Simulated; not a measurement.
# p-channel MOS with a buried SiGe layer: buried and surface channels, step by step

A small program, about 0.03 s, one thread, Intel Xeon 2.30GHz (shared host): `OMP_NUM_THREADS=1 python calculate.py 2042202 2042203 out.jsonl` Printed values are rounded.

Gate, insulator, undoped silicon cap (tc), undoped SiGe layer (tw), n-type body with full ionisation. One permittivity for all semiconductor layers. u is the upward band bending at the top of the SiGe layer, where the buried holes p2 sit as a sheet; the surface holes p1 sit at the insulator. Each sheet is one two-dimensional band: p = D Vt ln(1 + exp(eta)), D = m m0 q/(pi hbar^2). E0 = Eg - Vt ln(Nc/Nd) is the height of the Fermi level above the valence edge in the neutral body. Cox = eps0 eox/tox.

Values chosen for this exercise; band and dielectric values close to those of silicon:
- T = 300 K (temperature)
- Eg = 1.11 eV (band gap)
- eps_r = 11.6 (relative permittivity)
- Nc = 2.82e19 cm^-3 (conduction-band density of states at T)
- eox = 3.9 (relative permittivity of the gate insulator (close to silicon dioxide))
- tox = 1.8 nm (insulator thickness)
- Nd = 7.3e16 cm^-3 (donor density of the body below the channel)
- Vfb = 0.53 V (flat-band voltage)
- x = 0.52 (germanium fraction of the buried layer)
- kv = 0.73 eV (valence-band offset per unit of x)
- tc = 2.1 nm (silicon cap thickness)
- tw = 3.4 nm (thickness of the SiGe layer)
- m1 = 0.52 m0 (density-of-states mass of holes at the surface)
- m2 = 0.27 m0 (density-of-states mass of holes in the SiGe)
- u1 = 89 cm^2/(V s) (hole mobility at the surface)
- u2 = 130 cm^2/(V s) (hole mobility in the SiGe)
- Eq = 0.03 eV (quantisation energy, taken equal in both channels)
- Vg = -0.85 V (gate voltage)

Constants: q = 1.602176634e-19 C, kB = 1.380649e-23 J/K, hbar = 1.054571817e-34 J s, m0 = 9.1093837015e-31 kg, Vt = kB T/q, eps0 = 8.8541878128e-14 F/cm where lengths are in cm. Results are converted to the units shown.

Range of the model: Fixed quantisation energies and sheet charges are rough: real levels rise with the field, and thin caps let the two channels merge.

## Starting value

u = 0.63 V.

u at the start = 0.63 V

## Iteration 1: new u

Depletion below the SiGe: u - Vt = q Nd W^2/(2 eps0 eps_r) + q Nd W tw/(eps0 eps_r); N_dep = Nd W; eta2 = (u + kv x - Eq - E0)/Vt; us = u + q (N_dep + p2) tc/(eps0 eps_r); eta1 = (us - Eq - E0)/Vt; Vg = Vfb - us - q (N_dep + p1 + p2)/Cox. Newton step u(new) = u - (Vg(u) - Vg)/s, s = dVg/du by central differences over 1e-6 V.

W = 99.6647 nm
N_dep = 7.27552e11 cm^-2
p2 = 3.64494e12 cm^-2
us = 0.773236 V
p1 = 1.49588e9 cm^-2
Vg(u) = -0.608533 V
s = -10.4472
u after iteration 1 = 0.653113 V

## Iteration 2: new u

As before.

W = 101.616 nm
N_dep = 7.41793e11 cm^-2
p2 = 5.71090e12 cm^-2
us = 0.864493 V
p1 = 5.08208e10 cm^-2
Vg(u) = -0.877641 V
s = -13.0209
u after iteration 2 = 0.650990 V

## Course of the iteration

Stop when the step is below 1e-10 V, or after 40 iterations.

Course of the iteration:
```
iteration  u before the step (V)  step (V)
1                           0.63    0.0231
2                       0.653113  -2.12e-3
3                       0.650990  -2.90e-5
4                       0.650961  -4.79e-9
5                       0.650961   < 1e-14
```

Converged in 5 iterations.

## Hole sheets and mean mobility

converged u = 0.650961 V

Depletion below the SiGe: u - Vt = q Nd W^2/(2 eps0 eps_r) + q Nd W tw/(eps0 eps_r); N_dep = Nd W; eta2 = (u + kv x - Eq - E0)/Vt; us = u + q (N_dep + p2) tc/(eps0 eps_r); eta1 = (us - Eq - E0)/Vt; Vg = Vfb - us - q (N_dep + p1 + p2)/Cox. Share p2/(p1 + p2); mean mobility (u1 p1 + u2 p2)/(p1 + p2); field in the cap q (N_dep + p2)/(eps0 eps_r).

p2 = 5.50369e12 cm^-2
p1 = 3.59509e10 cm^-2
share in the SiGe = 99.3510 %
mean mobility = 129.734 cm^2/(V s)
field in the cap = 0.974043 MV/cm
drop across the cap = 0.204549 V

The drop across the cap is 0.539 of the offset kv x = 0.380 eV, so the surface is the shallower well for holes.
